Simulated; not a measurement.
# Gas equilibrium in the Si-H-Cl system over solid silicon: deposition, etching and selectivity, step by step

A worked calculation. Computed by a small Python program that keeps every step. Command: `OMP_NUM_THREADS=1 python calculate.py 3028714 3028715 out.jsonl sicl walk`. One thread of a shared host (Intel(R) Xeon(R) Processor @ 2.30GHz), about 0.5 s of CPU time with the checks. Intermediate numbers are printed to about 6 digits and carried at full precision; extremes and crossings named in words are read from the listed rows.

Ideal gas over pure silicon; species H2, HCl, SiCl4, SiHCl3, SiH2Cl2, SiCl2; Cl2 and SiH4 are negligible. Pressures in bar.

Inputs (values chosen for the exercise, modelled on the Si-H-Cl system): temperature T = 1270 K; pressure p = 0.1 bar; source per H2 in the feed y_s = 0.022; HCl per H2 in the feed y_h = 0.0044; start: log10 p(HCl)/bar = 1.5; largest number of steps = 6.

Silicon source: SiHCl3.

dH of formation from Si, H2, Cl2 (kJ/mol): HCl -94.59, SiCl4 -658.3, SiHCl3 -496.6, SiH2Cl2 -323.8, SiCl2 -170.2

dS of formation (J/(mol K)): HCl 6.06, SiCl4 -124, SiHCl3 -105, SiH2Cl2 -94.5, SiCl2 35.4

Constants: R = 8.314462618 J/(mol K).

## Equilibrium constants

K_i = exp[-(dH_i - T dS_i)/(R T)]. Eliminating Cl2 with HCl, a species SiH_a Cl_c has p = K_i K_HCl^(-c) p(HCl)^c p(H2)^((a - c)/2) =: Q_i p(HCl)^c p(H2)^((a - c)/2).

log10 K_i: HCl 4.2069, SiCl4 20.5981, SiHCl3 14.9400, SiH2Cl2 8.3814, SiCl2 8.8492

log10 Q_i: SiCl4 3.77049, SiHCl3 2.31931, SiH2Cl2 -0.03238, SiCl2 0.43537

## Ratios in the feed

Per H2: Cl = 3 y_s + y_h, H = 2 + 1 y_s + y_h, Si = y_s. Cl/H is conserved; Si/Cl is not.

Cl/H = 0.0347414

Si/Cl in the feed = 0.3125

## Solving for the gas

Two unknowns: for a trial p(HCl), p(H2) follows from the sum of pressures = p; the residual is r = log10[(sum c p)/(2 p(H2) + sum a p)] - log10(Cl/H), the sums running over all species with c chlorine and a hydrogen atoms, HCl included. Newton steps in log10 p(HCl) with a backward difference of 1e-6; where no p(H2) fits (a dash) the trial is lowered by 0.5 and later steps stay below it, by halving; the larger root for p(H2) is taken; stop at |r| < 1e-10.

Iteration:
```
step  log10 p(HCl)  p(H2) (bar)  residual r
1              1.5            -           -
2              1.0            -           -
3              0.5            -           -
4              0.0            -           -
5             -0.5            -           -
6             -1.0            -           -
```

partial pressures (bar): H2 0, HCl 0, SiCl4 0, SiHCl3 0, SiH2Cl2 0, SiCl2 0

converged (1 yes, 0 no) = 0

Not converged within the cap (the zero pressures are placeholders, not results): the start lies far too high, where HCl and the chlorosilanes alone exceed the total pressure, and the steps were spent walking down.

Reruns converge with start: log10 p(HCl)/bar = -2.0; or with largest number of steps = 60.
